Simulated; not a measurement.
Short-period [001] superlattice in sp3s* tight binding: sweeps and comparisons. A value that a table varies takes the place of the one given here.

Planes alternate anion, cation along [001], a/4 apart; at zero in-plane momentum s, pz, s* form one block. All levels of A are shifted so that its Ev (lower root of [[Epa, Vxx], [Vxx, Epc]]) is 0, and those of B so that its Ev is -dEv. A monolayer is an anion plane and the cation plane above it; an anion between unlike cations takes the mean of the two anion levels; each bond takes the couplings of its cation. Block from an anion to the cation above: U with Vss/2 (s,s), Vsapc/2 (s,z), -Vscpa/2 (z,s), Vxx/2 (z,z), Vxapc/2 (s*,z), -Vpaxc/2 (z,s*); to the cation below: the same with the s-z and s*-z signs reversed. The cell of n + m monolayers is closed with the phase exp(2 pi i q). No spin-orbit coupling. In this block 2 (n + m) levels are filled.

For the two lowest empty levels at q = 0: energy, share of the cation weight on A, and Gamma character, the share of the cation amplitudes with Fourier index |j|/(n + m) < 1/4 along the stack (near 1: Gamma-like, near 0: folded from X).

Inputs chosen for the exercise (A near a published set for InAs, B for AlAs; the strain from their mismatch of about 7 % is left out; not measured data):
- pA = (-9.512, 0.912, -2.715, 3.728, 7.388, 6.751, -5.616, 1.842, 4.464, 3.034, 5.436, 3.373, 3.899) eV (order Esa, Epa, Esc, Epc, Exa, Exc, Vss, Vxx, Vxy, Vsapc, Vscpa, Vxapc, Vpaxc)
- pB = (-7.533, 0.986, -1.165, 3.582, 7.502, 6.732, -6.648, 1.878, 4.302, 5.118, 5.481, 4.526, 5.003) eV (the same for B)
- dEv = 0.63 eV (valence offset: Ev(B) lies this far below Ev(A))
- a = 6.064 angstrom (lattice constant, taken common; strain is left out)
- nw = 17 (monolayers of A)
- n2 = 11 (monolayers of A)
- m2 = 8 (monolayers of B)

## Equal layers of growing thickness

n = m.

Lowest empty levels:

| n = m | layer (angstrom) | E1 (eV) | on A | Gamma | E2 (eV) | on A | Gamma |
|---|---|---|---|---|---|---|---|
| 2 | 6.1 | 1.2022 | 0.73 | 0.88 | 1.8113 | 0.23 | 0.00 |
| 3 | 9.1 | 1.1295 | 0.78 | 0.99 | 1.7461 | 0.09 | 0.02 |
| 4 | 12.1 | 1.0536 | 0.83 | 0.99 | 1.7065 | 0.04 | 0.00 |
| 6 | 18.2 | 0.9180 | 0.89 | 0.99 | 1.6724 | 0.01 | 0.00 |
| 8 | 24.3 | 0.8177 | 0.92 | 1.00 | 1.4245 | 0.90 | 0.97 |
| 10 | 30.3 | 0.7460 | 0.94 | 1.00 | 1.2517 | 0.92 | 0.99 |
| 12 | 36.4 | 0.6938 | 0.96 | 1.00 | 1.1259 | 0.93 | 0.99 |
| 14 | 42.4 | 0.6547 | 0.97 | 1.00 | 1.0302 | 0.94 | 0.99 |
| 18 | 54.6 | 0.6010 | 0.98 | 1.00 | 0.8948 | 0.96 | 1.00 |

What can be read from the table?

The lowest level is Gamma-like on all rows: the X levels of both layers lie too high to be reached. At n = 18 the lowest level lies 0.152 eV above the lowest bulk edge of the two crystals, with 98 % of its cation weight on A.

## Miniband width against barrier thickness

nw monolayers of A and m of B; lowest empty level at q = 0 and q = 1/2. The decay constant is ln(width(4)/width(6)) over two monolayers, each a/2 thick.

Lowest miniband:

| m | E(q = 0) (eV) | E(q = 1/2) (eV) | width (meV) | Gamma character |
|---|---|---|---|---|
| 1 | 0.5198 | 0.6784 | 158.588 | 1.00 |
| 2 | 0.5598 | 0.6544 | 94.600 | 1.00 |
| 3 | 0.5821 | 0.6385 | 56.413 | 1.00 |
| 4 | 0.5947 | 0.6282 | 33.532 | 1.00 |
| 5 | 0.6019 | 0.6219 | 19.955 | 1.00 |
| 6 | 0.6061 | 0.6180 | 11.874 | 1.00 |
| 8 | 0.6101 | 0.6143 | 4.205 | 1.00 |

decay constant = 0.1712 1/angstrom

How do the results move?

The width falls from 158.6 to 4.21 meV, as exp(-kappa d) with kappa = 0.171 1/angstrom, which stands for the decay constant of the barrier at this energy: each monolayer costs a factor 1.68. The level at q = 0 rises by 90 meV towards that of a single well.

## What each change does

A cell with n = n2 and m = m2. Each row changes one parameter from the base and keeps the others.

Results:

| case | E1 (eV) | A share 1 | Gamma 1 | E2 (eV) | A share 2 | Gamma 2 |
|---|---|---|---|---|---|---|
| base | 0.7151 | 0.95 | 1.00 | 1.1873 | 0.93 | 0.99 |
| n2 = 13 | 0.6702 | 0.96 | 1.00 | 1.0781 | 0.94 | 1.00 |
| m2 = 10 | 0.7174 | 0.95 | 1.00 | 1.1847 | 0.93 | 0.99 |
| dEv = 0.73 eV | 0.7066 | 0.95 | 1.00 | 1.1768 | 0.92 | 0.99 |

What can be read from the table?

The largest shifts from the base row, up to three for each result and ties (the steps differ in size, so this ranks the rows, not the parameters). E1 (eV): n2 -0.0449, dEv -0.0085, m2 +0.0023. A share 1: n2 +0.01; unchanged at the printed digits by m2 and dEv. Gamma 1: unchanged at the printed digits by n2, m2 and dEv. E2 (eV): n2 -0.1092, dEv -0.0104, m2 -0.0025. A share 2: n2 +0.01, dEv -0.00; unchanged at the printed digits by m2. Gamma 2: n2 +0.00; unchanged at the printed digits by m2 and dEv.

A small program: `OMP_NUM_THREADS=1 python calculate.py 1450777 1450778 out.jsonl`; about 0.6 s, one thread, shared Intel(R) Xeon(R) Processor @ 2.30GHz.
